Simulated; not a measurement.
Inputs raised by 2 %, one at a time: low-temperature mobility of a two-dimensional electron gas with static screening. Computed by a small Python program. Command: `OMP_NUM_THREADS=1 python calculate.py 3027938 3027939 out.jsonl twodeg sens`. One thread of a shared host (Intel(R) Xeon(R) Processor @ 2.30GHz), about 0.06 s of CPU time with the checks.

One subband is filled, the gas is degenerate and scatters at the Fermi circle; one permittivity serves on both sides of the interface. All formulas are in SI units, masses times m_0. Piezoelectric and polar phonons are left out, and n_s is taken as set by a gate, independent of N_i.

Inputs (values chosen for the exercise, modelled on a GaAs heterojunction):
```
quantity                                        value    unit
in-plane mass m                                0.0648     m_0
mass across the layer m_z                      0.0666     m_0
permittivity eps                                   13       -
valley degeneracy g_v                               1       -
sheet density n_s                             7.8e+11  1/cm^2
depletion charge N_d                            7e+10  1/cm^2
roughness height Delta                           0.25      nm
correlation length Lambda                         2.6      nm
remote charge density N_i                       2e+10  1/cm^2
distance d of the charges from the interface       50      nm
density rho                                      5320  kg/m^3
sound velocity v_l                               5330     m/s
deformation potential D_A                          11      eV
temperature T                                      60       K
```

Wave function: Fang-Howard. Roughness spectrum: exponential.

Constants: m_0 = 9.1093837015e-31 kg; e = 1.602176634e-19 C; eps_0 = 8.8541878128e-12 F/m; hbar = 1.054571817e-34 J s; k_B = 1.380649e-23 J/K.

Method:
- k_F = sqrt(2 pi n_s/g_v); E_F = hbar^2 k_F^2/(2 m); q_TF = g_v m e^2/(2 pi eps eps_0 hbar^2); Fang-Howard parameter b = [12 m_z e^2 (N_d + 11 n_s/32)/(eps eps_0 hbar^2)]^(1/3), mean depth 3/b; effective field F = e (N_d + n_s/2)/(eps eps_0).
- Form factors with u = q/b: screening G(q) = [1 + 9u/8 + 3u^2/8]/(1 + u)^3, remote charge P(q) = exp(-q d)/(1 + u)^3. Dielectric function eps(q) = 1 + q_TF G(q)/q, with q = 2 k_F sin(theta/2).
- Roughness: <|U|^2> = (e F)^2 S(q), S = pi Delta^2 Lambda^2/(1 + q^2 Lambda^2/2)^(3/2).
- 1/tau_t = (m/(pi hbar^3)) int_0^pi (1 - cos theta) <|U|^2>/eps(q)^2 dtheta; the quantum rate 1/tau_q drops the factor (1 - cos theta); 200 Gauss-Legendre points in s with theta = pi s^2, s from 0 to 1; mu = e tau_t/m.
- Remote charges: <|U|^2> = N_i [e^2 P(q)/(2 eps eps_0 q)]^2.
- Unscreened deformation potential in equipartition: 1/tau = m D_A^2 k_B T I/(rho v_l^2 hbar^3), I = int |psi|^4 dz = 3 b/16 for the Fang-Howard function (used for both wave-function options); mu = e tau/m. Bloch-Grueneisen temperature T_BG = 2 hbar v_l k_F/k_B.
- At the Fermi circle the rates add, so 1/mu is the sum; sheet resistance 1/(n_s e mu); mean free path hbar k_F mu/e; the quantum time adds the rates 1/tau_q, with the isotropic acoustic rate e/(m mu).

Runs; columns: (1) input moved; (2) from; (3) to; (4) mobility mu (cm^2/(V s)); (5) roughness mobility (cm^2/(V s)); (6) Dingle ratio tau_t/tau_q; (7) sheet resistance (ohm):
```
(1)                                                    (2)        (3)         (4)         (5)     (6)     (7)
base run                                                 -          -  3.1151e+05  9.6483e+05  1.4540  25.688
in-plane mass m (m_0)                               0.0648   0.066096  2.9998e+05  9.3273e+05  1.4360  26.675
sheet density n_s (1/cm^2)                         7.8e+11  7.956e+11  3.0762e+05  9.3834e+05  1.4434  25.503
roughness height Delta (nm)                           0.25      0.255  3.0750e+05  9.2736e+05  1.4465  26.023
correlation length Lambda (nm)                         2.6      2.652  3.0946e+05  9.4548e+05  1.4512  25.857
remote charge density N_i (1/cm^2)                   2e+10   2.04e+10  3.1150e+05  9.6483e+05  1.4639  25.688
distance d of the charges from the interface (nm)       50         51  3.1152e+05  9.6483e+05  1.4457  25.687
temperature T (K)                                       60       61.2  3.0735e+05  9.6483e+05  1.4480  26.035
```

Exponents ln(y'/y) / ln(x'/x):
```
input                                         mobility mu  roughness mobility  Dingle ratio tau_t/tau_q  sheet resistance
in-plane mass m                                    -1.905              -1.708                    -0.630             1.905
sheet density n_s                                  -0.635              -1.405                    -0.369            -0.365
roughness height Delta                             -0.654              -2.000                    -0.263             0.654
correlation length Lambda                          -0.333              -1.023                    -0.096             0.333
remote charge density N_i                          -0.001               0.000                     0.343             0.001
distance d of the charges from the interface        0.002               0.000                    -0.289            -0.002
temperature T                                      -0.679               0.000                    -0.211             0.679
```

Among the inputs moved here: mobility mu answers most in size to in-plane mass m (exponent -1.905), next to temperature T (-0.679). Roughness mobility answers most in size to roughness height Delta (exponent -2.000), next to in-plane mass m (-1.708); its exponent is below 0.0005 for remote charge density N_i, distance d of the charges from the interface, temperature T. Its exponent -2.000 in roughness height Delta: the matrix element is e F Delta. Dingle ratio tau_t/tau_q answers most in size to in-plane mass m (exponent -0.630), next to sheet density n_s (-0.369). Sheet resistance answers most in size to in-plane mass m (exponent +1.905), next to temperature T (+0.679).
